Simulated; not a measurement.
# Capacitances from the charging energies

Question. A double dot with total capacitances C1, C2 and mutual capacitance Cm has EC1 = q^2 C2/(C1 C2 - Cm^2), EC2 = q^2 C1/(C1 C2 - Cm^2), ECm = q^2 Cm/(C1 C2 - Cm^2). Find C1, C2 and Cm.

Constants: q = 1.602176634e-19 C. Results are converted to the units shown.

EC1, EC2 and ECm (meV): [15.789893, 14.383943, 3.2444985]

Answer. The capacitance matrix is q^2 times the inverse of the energy matrix.

C1 = 10.6 aF
C2 = 11.7 aF
Cm = 2.40 aF

Computed by a small program: `OMP_NUM_THREADS=1 python calculate.py 2470124 2470125 out.jsonl`, one thread of a shared Intel Xeon 2.30GHz, about 0.01 s for the whole run.
